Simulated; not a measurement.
Low-temperature mobility of a two-dimensional electron gas with static screening: one step, computed by a small program.

One subband is filled, the gas is degenerate and scatters at the Fermi circle; one permittivity serves on both sides of the interface. All formulas are in SI units, masses times m_0. Piezoelectric and polar phonons are left out, and n_s is taken as set by a gate, independent of N_i.

Problem. The integrands at a few angles. Form factors with u = q/b: screening G(q) = [1 + 9u/8 + 3u^2/8]/(1 + u)^3, remote charge P(q) = exp(-q d)/(1 + u)^3. Dielectric function eps(q) = 1 + q_TF G(q)/q, with q = 2 k_F sin(theta/2). Roughness: <|U|^2> = (e F)^2 S(q), S = pi Delta^2 Lambda^2/(1 + q^2 Lambda^2/2)^(3/2). Remote charges: <|U|^2> = N_i [e^2 P(q)/(2 eps eps_0 q)]^2. The last two columns are (m/(pi hbar^3)) <|U|^2>/eps(q)^2.

Inputs (values chosen for the exercise, modelled on a GaAs heterojunction):

| quantity | value | unit |
|---|---|---|
| in-plane mass m | 0.0685 | m_0 |
| permittivity eps | 13 | - |
| roughness height Delta | 0.62 | nm |
| correlation length Lambda | 1.3 | nm |
| remote charge density N_i | 2.1e+10 | 1/cm^2 |
| distance d of the charges from the interface | 3.7 | nm |

Wave function: Fang-Howard. Roughness spectrum: exponential.

k_F = 0.1824853 1/nm

b = 0.3137460 1/nm

q_TF = 0.1991481 1/nm

effective field F = 0.04106202 MV/cm

Constants: m_0 = 9.1093837015e-31 kg; hbar = 1.054571817e-34 J s; e = 1.602176634e-19 C; eps_0 = 8.8541878128e-12 F/m.

Give: Integrands (1e9/(s rad)).

Solution.

Integrands (1e9/(s rad)):

| theta (degrees) | q (1/nm) | G | eps(q) | roughness | remote charges |
|---|---|---|---|---|---|
| 5 | 0.0159 | 0.9121 | 12.41 | 0.097 | 7.484e+02 |
| 15 | 0.0476 | 0.7718 | 4.23 | 0.835 | 3.283e+02 |
| 30 | 0.0945 | 0.6233 | 2.31 | 2.763 | 9.484e+01 |
| 60 | 0.1825 | 0.4502 | 1.49 | 6.452 | 9.884e+00 |
| 90 | 0.2581 | 0.3599 | 1.28 | 8.440 | 1.643e+00 |
| 135 | 0.3372 | 0.2959 | 1.17 | 9.447 | 2.915e-01 |
| 180 | 0.3650 | 0.2782 | 1.15 | 9.609 | 1.640e-01 |

Timing: the run behind this took 0.01 s of wall time on one thread of Intel Xeon at 2.3 GHz. The host was shared with other jobs.
